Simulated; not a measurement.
Formation energy of a charged point defect from supercell energies. Changing the temperature T. Computed by a small Python program. Command: `OMP_NUM_THREADS=1 python calculate.py 3031984 3031985 out.jsonl formation sweep`. One thread of a shared host (Intel(R) Xeon(R) Processor @ 2.30GHz), about 0.01 s of CPU time with the checks.

The host is a compound AB. Making the defect adds n_A = 1, n_B = 0 atoms to the cell. All total energies are inputs. E_F is counted from the valence-band maximum (VBM); x = 0 is A-rich and x = 1 B-rich growth.

Inputs (values chosen for the exercise, with gap and screening modelled on InP): gap E_g = 1.37 eV; E_VBM of the host cell = 1.934 eV; potential alignment dV = 0.097 eV; dielectric constant eps = 12; cell length L = 13.2 angstrom; mu_A of the pure element = -2.702 eV; formation enthalpy dH of AB = -0.775 eV; growth condition x = 0.44; Fermi level E_F = 0.787 eV; site density N_s = 2.3e+22 cm^-3.

Defect: A interstitial. Supercell lattice: fcc.

charge states q: [2, 1, 0]

E(defect, q) - E(host), in the order of q (eV): [-5.613, -2.946, 0.438]

Constants: e^2/(4 pi eps_0) = 14.39964548 eV angstrom; k_B = 8.617333262e-05 eV/K.

Method:
- dmu_A = x dH and dmu_B = (1 - x) dH, so that dmu_A + dmu_B = dH; mu = mu(element) + dmu.
- The reservoir term is sum n_i mu_i.
- Image-charge correction of a point charge in a neutralising background: E_corr = q^2 alpha e^2/(4 pi eps_0) / (2 eps L), alpha = 2.888282 for a fcc array with L the cube root of the volume.
- E_f(q, E_F) = [E(defect, q) - E(host)] - sum n_i mu_i + q (E_VBM + dV + E_F) + E_corr(q).
- E_f(q, E_F) = E_f(q, 0) + q E_F.
- c_q = N_s exp(-E_f(q, E_F)/k_B T), with all degeneracy factors one and no vibrational entropy.

One run for each value:
```
temperature T (K)  total concentration (cm^-3)  mean charge (e)
500                                 4.5350e-09          0.99996
643                                 3.0579e-02          0.99966
786                                 6.7612e+02          0.99869
929                                 6.8893e+05          0.99674
1070                                1.0437e+08          0.99382
1210                                4.8150e+09          0.99012
1360                                1.2235e+11          0.98557
1500                                1.4048e+12          0.98108
```

What does the table show, and why?

Over the rows, total concentration (cm^-3) rises from 4.53e-9 to 1.40e12 (exponent d ln y / d ln x 63 between the first rows and 25 between the last); mean charge (e) falls from 1.0000 to 0.9811 (exponent d ln y / d ln x -0.0012 between the first rows and -0.047 between the last). A line through ln c against 1/(k_B T) has slope -3.049 eV, minus the formation energy averaged over the charge states present.

Caution (all rows): the largest image-charge correction in these energies, q^2 alpha e^2/(8 pi eps_0 eps L) with alpha = 2.888282, exceeds a quarter of the gap; the point-charge term alone is then a rough estimate, usually too large for a charge that is spread out.

Extremes, crossings and ranges named in words are read from the listed rows.
